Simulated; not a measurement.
Changing the donor density N_D: heavy doping: band filling, gap narrowing, band tails and the effective intrinsic density. Computed by a small Python program. Command: `OMP_NUM_THREADS=1 python calculate.py 3025472 3025473 out.jsonl gapnarrow sweep`. One thread of a shared host (Intel(R) Xeon(R) Processor @ 2.30GHz), about 0.04 s of CPU time with the checks.

An n-type crystal above its Mott density, with all dopants ionised: n = N_D - N_A, ionised centres N_I = N_D + N_A. Valleys are taken as spherical with mass m_e.

Inputs (values chosen for the exercise, modelled on 4H-SiC):
```
quantity                    value  unit
gap E_g                      3.29    eV
electron mass m_e           0.393   m_0
valleys M_c                     3     -
hole mass m_h                1.96   m_0
dielectric constant eps      9.79     -
compensation ratio N_A/N_D    0.3     -
temperature T                 300     K
```

Conduction band: parabolic.

Constants: a_0 = 0.529177210903 angstrom; Ry = 13.605693123 eV; k_B = 8.617333262e-05 eV/K; hbar^2/(2 m_0) = 3.80998212 eV angstrom^2; e = 1.602176634e-19 C; eps_0 = 8.8541878128e-12 F/m; e^2/(4 pi eps_0) = 14.39964548 eV angstrom.

Method:
- n = N_D (1 - ratio); Ry* = Ry m_e/eps^2, a* = a_0 eps/m_e; r_s = (3/(4 pi n))^(1/3)/a*; k_F = (3 pi^2 n/M_c)^(1/3); Mott density (0.26/a*)^3.
- n = M_c (1/(2 pi^2)) (m_e/(hbar^2/2m_0))^(3/2) int sqrt(E) f dE, f = 1/(1 + exp((E - E_F)/k_B T)); trapezoid rule in t = sqrt(E/k_B T), step 0.02 up to 12; E_F by bisection from the band edge.
- At T = 0, E_F = (hbar^2/2m_0) k_F^2/m_e; dn/dE_F uses f (1 - f)/k_B T in place of f.
- Screening: q^2 = (e/(eps eps_0)) dn/dE_F. Exchange lowers the conduction band by (1/pi) k_F e^2/(4 pi eps_0 eps) (T = 0 Hartree-Fock at k_F, taken as a rigid shift). Screening raises the valence band by (q/2) e^2/(4 pi eps_0 eps) (static Coulomb hole). The narrowing is the sum; electron correlation and carrier-ion shifts are left out. Root-mean-square potential of randomly placed ions: V_rms = (e^2/(4 pi eps_0 eps)) sqrt(2 pi N_I/q).
- n p/n_i^2 = exp(narrowing/k_B T) x (n/N) exp(-E_F/k_B T), N being the limit of n exp(-E_F/k_B T) far below the edge (taken at E_F = -12 k_B T); apparent narrowing = k_B T ln(n p/n_i^2).

One run for each value; columns: (1) donor density N_D (cm^-3); (2) E_F above the band edge (meV); (3) gap narrowing (meV); (4) screening length 1/q (angstrom); (5) apparent narrowing (meV); (6) V_rms (meV):
```
(1)          (2)     (3)     (4)     (5)     (6)
1.10e+19  -18.95   70.82  14.422   67.05   52.95
1.80e+19   -3.84   86.16  11.712   80.01   61.04
2.90e+19   12.19  102.94   9.736   93.08   70.63
4.90e+19   32.38  123.04   8.134  106.55   83.92
8.10e+19   55.73  143.29   7.023  116.45  100.26
1.40e+20   88.24  165.99   6.145  120.78  123.29
2.30e+20  127.54  187.33   5.542  115.65  150.09
3.80e+20  181.41  210.32   5.047   97.75  184.09
```

What does the table show, and why?

Over the rows, E_F above the band edge (meV) rises from -19.0 to 181; gap narrowing (meV) rises from 70.8 to 210 (exponent d ln y / d ln x 0.40 between the first rows and 0.23 between the last); screening length 1/q (angstrom) falls from 14.4 to 5.05 (exponent d ln y / d ln x -0.42 between the first rows and -0.19 between the last). At the high end the exponent of screening length 1/q is -0.19, close to -0.17: the exponent of Thomas-Fermi screening in a parabolic band.  Left out: 6.30e18 (the density is below the Mott density).

Caution (all rows): V_rms exceeds both E_F and k_B T, so band tails reshape the edge. Caution (rows 1.10e19, 1.80e19, 2.90e19, 4.90e19, 8.10e19): r_s is above 1.2, where these high-density terms are rough. Caution (rows 1.10e19, 1.80e19, 2.90e19, 4.90e19): E_F is less than 2 k_B T above the edge: the T = 0 exchange term overstates the shift, and an absorption edge at k_F has no meaning. Caution (rows 4.90e19, 8.10e19, 1.40e20, 2.30e20, 3.80e20): the screening length is well below a*, where static Thomas-Fermi screening overstates the Coulomb hole.
